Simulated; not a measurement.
Inside a calculation. Model: hydrogen passivation and dissociation of interface defects with a spread of activation energies. Computed by a small Python program that keeps every step. Command: `OMP_NUM_THREADS=1 python calculate.py 3027416 3027417 out.jsonl passivation walk`. One thread of a shared host (Intel(R) Xeon(R) Processor @ 2.30GHz), about 0.01 s of CPU time with the checks. Intermediate numbers are printed to about 5 digits and carried at full precision; extremes and crossings named in words are read from the listed rows.

Active defects P react as P + H2 -> HP + H and HP -> P + H; released atomic hydrogen is removed. All defects start active. Activation energies are normally distributed, independently for the two reactions.

Inputs (values chosen for the exercise, close to those used for dangling bonds at Si/SiO2):
```
quantity                        value    unit
defect density N_0            2.5e+12   cm^-2
mean passivation energy E_f      1.46      eV
spread s_f                      0.087      eV
prefactor k_f0                1.3e-08  cm^3/s
mean dissociation energy E_d     2.85      eV
spread s_d                      0.053      eV
prefactor k_d0                4.8e+12     1/s
dissolved hydrogen [H2]       4.7e+17   cm^-3
anneal temperature T              500       K
anneal time t                    9000       s
```

Ambient: hydrogen.

Constants: k_B = 8.617333262e-05 eV/K.

## Sites at the mean energies

a = k_f0 [H2] exp(-E_f/k_B T), b = k_d0 exp(-E_d/k_B T); the active share of one kind of site is b/(a + b) + (a/(a + b)) exp(-(a + b) t).

passivation rate a = 1.1746e-05 1/s

dissociation rate b = 9.0055e-17 1/s

active share, single energy = 0.89968

steady active share, single energy = 7.6668e-12

## A five-point average

Gauss-Hermite nodes for a unit normal variable, z = 0, +/-1.355626, +/-2.856970 with weights 0.533333, 0.222076, 0.011257; E_f + s_f z is varied at the mean E_d.

Nodes:
```
z            weight  energy (eV)  rate (1/s)  active share
-2.856970  0.011257       1.2114  3.7603e-03    2.5954e-14
-1.355626  0.222076       1.3421  1.8141e-04    1.9540e-01
0.000000   0.533333       1.4600  1.1746e-05    8.9968e-01
1.355626   0.222076       1.5779  7.6052e-07    9.9318e-01
2.856970   0.011257       1.7086  3.6690e-08    9.9967e-01
```

active share, five points = 0.75504

Caution: the spread exceeds 1.3 k_B T, so the integrand is step-like and five points are a rough average.

## Average over the spread

Full average: z from -5 to 5 in steps of 0.125 with normalised weights exp(-z^2/2), energy = mean + spread x z, over both energies.

active share = 0.76462

active defects = 1.9115e+12 cm^-2

The spread changes the active share from 0.900 to 0.765.

## Isochronal anneals

The formulas are those given above.

Same time, other temperatures:
```
T (K)     a (1/s)     b (1/s)  active share, single energy  active share, spread
450    2.7212e-07  5.7896e-20                   9.9755e-01            9.7883e-01
525    5.8974e-05  2.1011e-15                   5.8816e-01            5.2112e-01
600    3.3310e-03  5.5245e-12                   1.6586e-09            2.3810e-02
675    7.6769e-02  2.5245e-09                   3.2884e-08            2.7684e-05
750    9.4465e-01  3.3891e-07                   3.5877e-07            1.2424e-06
825    7.3648e+00  1.8668e-05                   2.5348e-06            7.0755e-06
900    4.0776e+01  5.2716e-04                   1.2928e-05            3.0627e-05
975    1.7350e+02  8.9039e-03                   5.1317e-05            1.0698e-04
1050   6.0027e+02  1.0043e-01                   1.6727e-04            3.1496e-04
1125   1.7601e+03  8.1998e-01                   4.6566e-04            8.0723e-04
```

The active share is lowest, 1.24e-6, at 750 K of those listed: below, passivation is too slow for this time, and above, dissociation competes. A single energy would promise 1.66e-9 (at 600 K), so among these rows the spread raises the floor by a factor 750.

## Isothermal kinetics

Times are decades about 1/(a + b) of the mean site. The last column is the part of the change still to come; rows stop once it is below 1e-5.

Against time:
```
t (s)     active share, single energy  active share, spread  unreacted part
9.00e+01                   9.9894e-01            9.9274e-01      9.9274e-01
9.00e+02                   9.8948e-01            9.4806e-01      9.4806e-01
9.00e+03                   8.9968e-01            7.6462e-01      7.6462e-01
9.00e+04                   3.4745e-01            4.0340e-01      4.0340e-01
9.00e+05                   2.5640e-05            1.0560e-01      1.0560e-01
9.00e+06                   7.6668e-12            1.1226e-02      1.1226e-02
9.00e+07                   7.6668e-12            4.2871e-04      4.2871e-04
```

A single energy finishes within about two decades of time. With the spread the unreacted part is 0.95 at 900 s and still 0.11 at 900000 s, where one energy leaves 2.6e-5: a width of s/k_B T = 2.02 in ln(rate) stretches the decay markedly.

Checks made by the program: the average on a grid twice as fine (relative difference 3e-08).
